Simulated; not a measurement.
Inside a calculation. Model: p-channel MOS with a buried SiGe layer: buried and surface channels.

A small program, `OMP_NUM_THREADS=1 python calculate.py 2042092 2042093 out.jsonl`; Intel Xeon 2.30GHz, shared host, one thread, about 0.03 s. Printed values are rounded.

Gate, insulator, undoped silicon cap (tc), undoped SiGe layer (tw), n-type body with full ionisation. One permittivity for all semiconductor layers. u is the upward band bending at the top of the SiGe layer, where the buried holes p2 sit as a sheet; the surface holes p1 sit at the insulator. Each sheet is one two-dimensional band: p = D Vt ln(1 + exp(eta)), D = m m0 q/(pi hbar^2). E0 = Eg - Vt ln(Nc/Nd) is the height of the Fermi level above the valence edge in the neutral body. Cox = eps0 eox/tox.

Inputs (values chosen for the exercise); band and dielectric values close to those of silicon: temperature T = 200 K; band gap Eg = 1.11 eV; relative permittivity eps_r = 11.8; conduction-band density of states at T Nc = 1.51e19 cm^-3; relative permittivity of the gate insulator (close to silicon nitride) eox = 7.52; insulator thickness tox = 8.7 nm; donor density of the body below the channel Nd = 7.2e16 cm^-3; flat-band voltage Vfb = 0.72 V; germanium fraction of the buried layer x = 0.5; valence-band offset per unit of x kv = 0.75 eV; silicon cap thickness tc = 3.3 nm; thickness of the SiGe layer tw = 8.1 nm; density-of-states mass of holes at the surface m1 = 0.59 m0; density-of-states mass of holes in the SiGe m2 = 0.29 m0; hole mobility at the surface u1 = 97 cm^2/(V s); hole mobility in the SiGe u2 = 380 cm^2/(V s); quantisation energy, taken equal in both channels Eq = 0.04 eV; gate voltage Vg = -0.66 V.

Constants: q = 1.602176634e-19 C, kB = 1.380649e-23 J/K, hbar = 1.054571817e-34 J s, m0 = 9.1093837015e-31 kg, Vt = kB T/q, eps0 = 8.8541878128e-14 F/cm where lengths are in cm. Results are converted to the units shown.

Range of the model: Fixed quantisation energies and sheet charges are rough: real levels rise with the field, and thin caps let the two channels merge.

## Starting value

u = 0.67 V.

u at the start = 0.67 V

## Iteration 1: new u

Depletion below the SiGe: u - Vt = q Nd W^2/(2 eps0 eps_r) + q Nd W tw/(eps0 eps_r); N_dep = Nd W; eta2 = (u + kv x - Eq - E0)/Vt; us = u + q (N_dep + p2) tc/(eps0 eps_r); eta1 = (us - Eq - E0)/Vt; Vg = Vfb - us - q (N_dep + p1 + p2)/Cox. Newton step u(new) = u - (Vg(u) - Vg)/s, s = dVg/du by central differences over 1e-6 V.

W = 100.9408 nm
N_dep = 7.267738e11 cm^-2
p2 = 8.100144e11 cm^-2
us = 0.7477692 V
p1 = 65166.79 cm^-2
Vg(u) = -0.3494885 V
s = -11.28185
u after iteration 1 = 0.6975231 V

## Iteration 2: new u

As before.

W = 103.2034 nm
N_dep = 7.430647e11 cm^-2
p2 = 2.518205e12 cm^-2
us = 0.8625597 V
p1 = 5.088828e7 cm^-2
Vg(u) = -0.8253017 V
s = -23.21957
u after iteration 2 = 0.6904040 V

## Iteration 3: new u

As before.

W = 102.6226 nm
N_dep = 7.388828e11 cm^-2
p2 = 1.953214e12 cm^-2
us = 0.8266377 V
p1 = 6.330298e6 cm^-2
Vg(u) = -0.6702167 V
s = -20.28789
u after iteration 3 = 0.6899005 V

## Course of the iteration

Stop when the step is below 1e-10 V, or after 40 iterations.

Course of the iteration:
```
iteration  u before the step (V)   step (V)
1                           0.67     0.0275
2                      0.6975231   -7.12e-3
3                      0.6904040   -5.04e-4
4                      0.6899005   -2.76e-6
5                      0.6898977  -8.31e-11
```

Converged in 5 iterations.

## Hole sheets and mean mobility

converged u = 0.6898977 V

Depletion below the SiGe: u - Vt = q Nd W^2/(2 eps0 eps_r) + q Nd W tw/(eps0 eps_r); N_dep = Nd W; eta2 = (u + kv x - Eq - E0)/Vt; us = u + q (N_dep + p2) tc/(eps0 eps_r); eta1 = (us - Eq - E0)/Vt; Vg = Vfb - us - q (N_dep + p1 + p2)/Cox. Share p2/(p1 + p2); mean mobility (u1 p1 + u2 p2)/(p1 + p2); field in the cap q (N_dep + p2)/(eps0 eps_r).

p2 = 1.916159e12 cm^-2
p1 = 5.508474e6 cm^-2
share in the SiGe = 99.99971 %
mean mobility = 379.9992 cm^2/(V s)
field in the cap = 0.4071010 MV/cm
drop across the cap = 0.1343433 V

The drop across the cap is 0.358 of the offset kv x = 0.375 eV, so the surface is the shallower well for holes.
